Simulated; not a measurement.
Changing the gradient in the melt G_L: crystal pulling from the melt: segregation, interface stability, heat balance and point-defect regime. Computed by a small Python program. Command: `OMP_NUM_THREADS=1 python calculate.py 3021847 3021848 out.jsonl pull sweep`. One thread of a shared host (Intel(R) Xeon(R) Processor @ 2.30GHz), about 0.03 s of CPU time with the checks.

A dilute solute; steady pulling with a flat interface unless it is found unstable.

Inputs (values chosen for the exercise, modelled on antimony in silicon):

| quantity | value | unit |
|---|---|---|
| equilibrium coefficient k0 | 0.024 | - |
| initial melt concentration C0 | 2e+18 | 1/cm^3 |
| diffusivity in the melt D | 0.00018 | cm^2/s |
| kinematic viscosity nu | 0.0034 | cm^2/s |
| crystal rotation | 15 | rpm |
| pull rate V | 0.26 | mm/min |
| solid conductivity k_S | 22.6 | W/(m K) |
| melt conductivity k_L | 63.1 | W/(m K) |
| latent heat per volume L | 4200 | J/cm^3 |
| melting point T_m | 1685 | K |
| interface energy gamma | 0.35 | J/m^2 |
| frozen fraction g | 0.46 | - |
| critical ratio xi_c | 0.14 | mm^2/(min K) |

Loss from the melt surface: none.

Constants: k_B = 1.380649e-23 J/K.

Method:
- delta = 1.61 D^(1/3) nu^(1/6) omega^(-1/2), omega = 2 pi rpm/60; k_eff = k0/[k0 + (1 - k0) exp(-V delta/D)] (Burton, Prim and Slichter); the melt at the interface is enriched by k_eff/k0.
- Axial profile: C_s = k_eff C0 (1 - g)^(k_eff - 1); bulk melt C_L = C_s/k_eff. Usable fraction: the g at which C_s has changed by 30 % from its first value (0.99 at most).
- k_S G_S = k_L G_L + L V; the largest rate for this G_S, with G_L = 0, is k_S G_S/L. Voronkov: the crystal grows vacancy-rich if V/G_S > xi_c and interstitial-rich if below; at fixed G_L the neutral rate solves V = xi_c G_S(V).
- Liquidus slope per concentration (van 't Hoff): |m| = k_B T_m^2 (1 - k0)/L. Solute gradient at the interface: G_C = (V/D) C_s (1 - k0)/k0. Constitutional supercooling sets in when |m| G_C > G_L. Critical C_s from the equality.
- Mullins-Sekerka for a thick solute layer: a ripple of wave number w grows if S(w) = -Gam w^2 - G* + |m| G_C (w* - V/D)/(w* - (1 - k0) V/D) > 0, Gam = gamma T_m/L, G* = (k_S G_S + k_L G_L)/(k_S + k_L), w* = V/(2D) + sqrt((V/(2D))^2 + w^2).
- The critical C_s is that at which the maximum of S over w is zero.

One run for each value:

| gradient in the melt G_L (K/cm) | V/G_S (mm^2/(min K)) | critical C_s (1/cm^3) | critical C_s, Mullins-Sekerka (1/cm^3) | neutral pull rate (mm/min) | wavelength at onset (micrometre) |
|---|---|---|---|---|---|
| 2.0 | 0.19066 | 2.2426e+18 | 5.7072e+18 | 0.1380 | 2778.2 |
| 3.1 | 0.15561 | 3.4761e+18 | 7.5282e+18 | 0.2139 | 2540.3 |
| 4.7 | 0.12278 | 5.2702e+18 | 1.0176e+19 | 0.3244 | 2303.9 |
| 7.2 | 0.09234 | 8.0735e+18 | 1.4313e+19 | 0.4969 | 2062.2 |
| 11.0 | 0.06707 | 1.2334e+19 | 2.0599e+19 | 0.7592 | 1831.5 |
| 17.0 | 0.04683 | 1.9062e+19 | 3.0523e+19 | 1.1733 | 1610.7 |
| 26.0 | 0.03224 | 2.9154e+19 | 4.5405e+19 | 1.7944 | 1414.3 |
| 40.0 | 0.02171 | 4.4853e+19 | 6.8551e+19 | 2.7606 | 1235.5 |

What does the table show, and why?

Over the rows, V/G_S (mm^2/(min K)) falls from 0.191 to 0.0217 (exponent d ln y / d ln x -0.46 between the first rows and -0.92 between the last); critical C_s (1/cm^3) rises from 2.24e18 to 4.49e19 (exponent d ln y / d ln x about 1.00 throughout); critical C_s, Mullins-Sekerka (1/cm^3) rises from 5.71e18 to 6.86e19 (exponent d ln y / d ln x 0.63 between the first rows and 0.96 between the last). The exponent of critical C_s stays at 1: the criterion compares with G_L.

Caution (all rows): the onset wavelength exceeds the stirred boundary layer, so flow cuts off the solute field assumed in this theory.

Extremes, crossings and ranges named in words are read from the listed rows.
